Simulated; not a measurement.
Sublimation growth of silicon carbide: vapour species, transport through an inert gas, growth rate and heat balance: one step, computed by a small program.

One-dimensional transport from source to seed; both surfaces are in equilibrium with SiC and carbon. Silicon is in excess in the vapour, so the carbon flux sets the growth. Molar volume of SiC 12.47 cm^3/mol; masses 28.09, 68.18 and 52.11 g/mol for Si, Si2C and SiC2.

Question. Vapour at seed and source. log10(p_i/Pa) = A_i - B_i/T. Si/C = (p_Si + 2 p_Si2C + p_SiC2)/(p_Si2C + 2 p_SiC2); the carbon carried is p_Si2C + 2 p_SiC2.

Inputs (values chosen for the exercise, of the order of those over SiC in contact with graphite):
```
quantity                      value  unit
A(Si)                         12.83     -
B(Si)                         27490     K
A(Si2C)                       14.84     -
B(Si2C)                       34170     K
A(SiC2)                       15.06     -
B(SiC2)                       34060     K
seed temperature T             2520     K
source less seed temperature     29     K
inert gas pressure p            190    Pa
```

Give: pressures at the seed; pressures at the source; Si/C in the vapour at the seed; total at the source; ratio of carbon carried, source over seed.

Answer.

pressures at the seed (Pa): Si 83.420, Si2C 19.076, SiC2 35.005

pressures at the source (Pa): Si 111.01, Si2C 27.21, SiC2 49.88

Si/C in the vapour at the seed = 1.7576

total at the source = 188.10 Pa

ratio of carbon carried, source over seed = 1.4252

Si is the main species at the seed. Caution: the vapour is not dilute in the inert gas, so convective (Stefan) flow, left out here, raises the flux.
